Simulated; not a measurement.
Sublimation growth of silicon carbide: vapour species, transport through an inert gas, growth rate and heat balance: one step, computed by a small program.

One-dimensional transport from source to seed; both surfaces are in equilibrium with SiC and carbon. Silicon is in excess in the vapour, so the carbon flux sets the growth. Molar volume of SiC 12.47 cm^3/mol; masses 28.09, 68.18 and 52.11 g/mol for Si, Si2C and SiC2.

Problem. Vapour at seed and source. log10(p_i/Pa) = A_i - B_i/T. Si/C = (p_Si + 2 p_Si2C + p_SiC2)/(p_Si2C + 2 p_SiC2); the carbon carried is p_Si2C + 2 p_SiC2.

Inputs (values chosen for the exercise, of the order of those over SiC in contact with graphite):
```
quantity                      value  unit
A(Si)                         12.79     -
B(Si)                         27450     K
A(Si2C)                        14.9     -
B(Si2C)                       34230     K
A(SiC2)                       15.06     -
B(SiC2)                       34060     K
seed temperature T             2390     K
source less seed temperature     25     K
```

Give: pressures at the seed; pressures at the source; Si/C in the vapour at the seed; total at the source; ratio of carbon carried, source over seed.

Solution.

pressures at the seed (Pa): Si 20.17, Si2C 3.78, SiC2 6.44

pressures at the source (Pa): Si 26.52, Si2C 5.32, SiC2 9.05

Si/C in the vapour at the seed = 2.051

total at the source = 40.89 Pa

ratio of carbon carried, source over seed = 1.405

Si is the main species at the seed.
